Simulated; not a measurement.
Inside a calculation. Model: p-channel MOS with a buried SiGe layer: buried and surface channels.

Numbers from a small program (`OMP_NUM_THREADS=1 python calculate.py 2042113 2042114 out.jsonl`; about 0.02 s on one thread of a shared Intel Xeon 2.30GHz). Printed values are rounded.

Gate, insulator, undoped silicon cap (tc), undoped SiGe layer (tw), n-type body with full ionisation. One permittivity for all semiconductor layers. u is the upward band bending at the top of the SiGe layer, where the buried holes p2 sit as a sheet; the surface holes p1 sit at the insulator. Each sheet is one two-dimensional band: p = D Vt ln(1 + exp(eta)), D = m m0 q/(pi hbar^2). E0 = Eg - Vt ln(Nc/Nd) is the height of the Fermi level above the valence edge in the neutral body. Cox = eps0 eox/tox.

Parameters, values chosen for the exercise; band and dielectric values close to those of silicon:
```
symbol,value,unit,meaning
T,200,K,temperature
Eg,1.1,eV,band gap
eps_r,11.6,,relative permittivity
Nc,1.53e19,cm^-3,conduction-band density of states at T
eox,3.9,,relative permittivity of the gate insulator (close to silicon dioxide)
tox,1.9,nm,insulator thickness
Nd,2.2e17,cm^-3,donor density of the body below the channel
Vfb,0.71,V,flat-band voltage
x,0.55,,germanium fraction of the buried layer
kv,0.79,eV,valence-band offset per unit of x
tc,3.9,nm,silicon cap thickness
tw,5.8,nm,thickness of the SiGe layer
m1,0.49,m0,density-of-states mass of holes at the surface
m2,0.32,m0,density-of-states mass of holes in the SiGe
u1,98,cm^2/(V s),hole mobility at the surface
u2,290,cm^2/(V s),hole mobility in the SiGe
Eq,0.06,eV,"quantisation energy, taken equal in both channels"
Vg,-0.92,V,gate voltage
```

Constants: q = 1.602176634e-19 C, kB = 1.380649e-23 J/K, hbar = 1.054571817e-34 J s, m0 = 9.1093837015e-31 kg, Vt = kB T/q, eps0 = 8.8541878128e-14 F/cm where lengths are in cm. Results are converted to the units shown.

Range of the model: Fixed quantisation energies and sheet charges are rough: real levels rise with the field, and thin caps let the two channels merge.

## Starting value

u = 0.67 V.

u at the start = 0.67 V

## Iteration 1: new u

Depletion below the SiGe: u - Vt = q Nd W^2/(2 eps0 eps_r) + q Nd W tw/(eps0 eps_r); N_dep = Nd W; eta2 = (u + kv x - Eq - E0)/Vt; us = u + q (N_dep + p2) tc/(eps0 eps_r); eta1 = (us - Eq - E0)/Vt; Vg = Vfb - us - q (N_dep + p1 + p2)/Cox. Newton step u(new) = u - (Vg(u) - Vg)/s, s = dVg/du by central differences over 1e-6 V.

W = 56.15012 nm
N_dep = 1.235303e12 cm^-2
p2 = 3.062229e12 cm^-2
us = 0.9314492 V
p1 = 4.270827e8 cm^-2
Vg(u) = -0.6003389 V
s = -15.81432
u after iteration 1 = 0.6902134 V

## Iteration 2: new u

As before.

W = 57.09369 nm
N_dep = 1.256061e12 cm^-2
p2 = 5.299236e12 cm^-2
us = 1.089018 V
p1 = 2.669701e12 cm^-2
Vg(u) = -1.192255 V
s = -99.33096
u after iteration 2 = 0.6874725 V

## Iteration 3: new u

As before.

W = 56.96658 nm
N_dep = 1.253265e12 cm^-2
p2 = 4.972318e12 cm^-2
us = 1.066219 V
p1 = 9.292384e11 cm^-2
Vg(u) = -0.9869574 V
s = -53.26221
u after iteration 3 = 0.6862154 V

## Course of the iteration

Stop when the step is below 1e-10 V, or after 40 iterations.

Course of the iteration:
```
iteration,u before the step (V),step (V)
1,0.67,0.0202
2,0.6902134,-2.74e-3
3,0.6874725,-1.26e-3
4,0.6862154,-2.31e-4
5,0.6859844,-6.08e-6
6,0.6859783,-3.99e-9
7,0.6859783,< 1e-14
```

Converged in 7 iterations.

## Hole sheets and mean mobility

converged u = 0.6859783 V

Depletion below the SiGe: u - Vt = q Nd W^2/(2 eps0 eps_r) + q Nd W tw/(eps0 eps_r); N_dep = Nd W; eta2 = (u + kv x - Eq - E0)/Vt; us = u + q (N_dep + p2) tc/(eps0 eps_r); eta1 = (us - Eq - E0)/Vt; Vg = Vfb - us - q (N_dep + p1 + p2)/Cox. Share p2/(p1 + p2); mean mobility (u1 p1 + u2 p2)/(p1 + p2); field in the cap q (N_dep + p2)/(eps0 eps_r).

p2 = 4.796566e12 cm^-2
p1 = 4.862731e11 cm^-2
share in the SiGe = 90.79523 %
mean mobility = 272.3268 cm^2/(V s)
field in the cap = 0.9434900 MV/cm
drop across the cap = 0.3679611 V

The drop across the cap is 0.847 of the offset kv x = 0.435 eV, so the surface is the shallower well for holes.
